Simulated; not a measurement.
Worked calculation: sublimation growth of silicon carbide: vapour species, transport through an inert gas, growth rate and heat balance. Computed by a small Python program that keeps every step. Command: `OMP_NUM_THREADS=1 python calculate.py 3121094 3121095 out.jsonl pvt walk`. One thread of a shared host (Intel(R) Xeon(R) Processor @ 2.30GHz), about 0.01 s of CPU time with the checks. Intermediate numbers are printed to about 7 digits and carried at full precision; extremes and crossings named in words are read from the listed rows.

One-dimensional transport from source to seed; both surfaces are in equilibrium with SiC and carbon. Silicon is in excess in the vapour, so the carbon flux sets the growth. Molar volume of SiC 12.47 cm^3/mol; masses 28.09, 68.18 and 52.11 g/mol for Si, Si2C and SiC2.

Inputs (values chosen for the exercise, of the order of those over SiC in contact with graphite): A(Si) = 12.82; B(Si) = 27510 K; A(Si2C) = 14.87; B(Si2C) = 34180 K; A(SiC2) = 15.12; B(SiC2) = 34060 K; seed temperature T = 2520 K; source less seed temperature = 110 K; gap L = 5.3 cm; inert gas pressure p = 460 Pa; diffusivity at 273 K and 1e5 Pa = 0.14 cm^2/s; temperature exponent of D = 1.65; sticking coefficient alpha = 0.82; thermal conductivity of the crystal = 0.25 W/(cm K); heat released per mole of SiC = 587 kJ/mol; boule length = 2.7 cm.

Constants: k_B = 1.380649e-23 J/K; u = 1.6605390666e-27 kg; N_A = 6.02214076e+23 1/mol.

## Vapour at seed and source

log10(p_i/Pa) = A_i - B_i/T. Si/C = (p_Si + 2 p_Si2C + p_SiC2)/(p_Si2C + 2 p_SiC2); the carbon carried is p_Si2C + 2 p_SiC2.

pressures at the seed (Pa): Si 80.04484, Si2C 20.25387, SiC2 40.19083

pressures at the source (Pa): Si 229.0467, Si2C 74.7829, SiC2 147.7167

Si/C in the vapour at the seed = 1.597283

total at the source = 451.5463 Pa

ratio of carbon carried, source over seed = 3.678784

Si is the main species at the seed. Caution: the vapour is not dilute in the inert gas, so convective (Stefan) flow, left out here, raises the flux.

## Transport and growth rate

D = D0 (T_m/273)^n (1e5/p) at the mean temperature T_m. Flux of species i: J_i = (p_source - p_seed)/(R_d + R_i), R_d = k_B T_m L/D, R_i = 2 sqrt(2 pi m_i k_B T_m)/alpha for the two surfaces. Growth rate = (J_Si2C + 2 J_SiC2) V_m/N_A. Excess silicon = (J_Si + 2 J_Si2C + J_SiC2)/(J_Si2C + 2 J_SiC2) - 1.

D = 1234.481 cm^2/s

R_d/R_i for SiC2 = 45.01225

fluxes (1/(cm^2 s)): Si 9.605340e+17, Si2C 3.483993e+17, SiC2 6.891570e+17

growth rate = 1.287177 mm/h

excess silicon per SiC grown = 0.3589341

time for the boule at this rate = 20.97613 h

Diffusion through the gas limits the rate. These fluxes carry 0.36 silicon atoms per SiC beyond what growth needs; they must escape or react with the walls, and the source is left rich in carbon.

## Self-heating of the growth face

The heat of growth q = rate x heat/V_m must flow back through the boule and raises its face by q h/k. With the back of the boule held at T, the face sits at T + x where x = q(T + x, dT - x) h/k; other heat flows are left out.

heat of growth at the first rate = 1.683090 W/cm^2

rise of the face x = 16.66988 K

rate with self-heating = 1.180428 mm/h

loss of rate = 8.293278 %

## Pressure as the throttle

The formulas are those given above.

Against the inert gas pressure:
```
p (Pa)    D (cm^2/s)  R_d/R_i for SiC2   rate (mm/h)
10      5.678611e+04      9.785271e-01  2.954259e+01
30      1.892870e+04      2.935581e+00  1.495092e+01
100     5.678611e+03      9.785271e+00  5.480205e+00
300     1.892870e+03      2.935581e+01  1.950425e+00
1000    5.678611e+02      9.785271e+01  5.993346e-01
3000    1.892870e+02      2.935581e+02  2.011739e-01
10000   5.678611e+01      9.785271e+02  6.050012e-02
30000   1.892870e+01      2.935581e+03  2.018084e-02
80000   7.098263e+00      7.828217e+03  7.569473e-03
```

The exponent d ln(rate)/d ln p is -0.62 between the first rows and -1.00 between the last; R_d equals R_i at p = 10 Pa. At 8e4 Pa the rate is 0.013 of that at 1000 Pa, which is why a high pressure can hold growth back during heat-up. Rows with p below a few times 450 Pa, the vapour pressure of the source, are outside the dilute model.

Checks made by the program: small-dT limit of the rate against the derivative of the pressures (relative difference 6e-06).
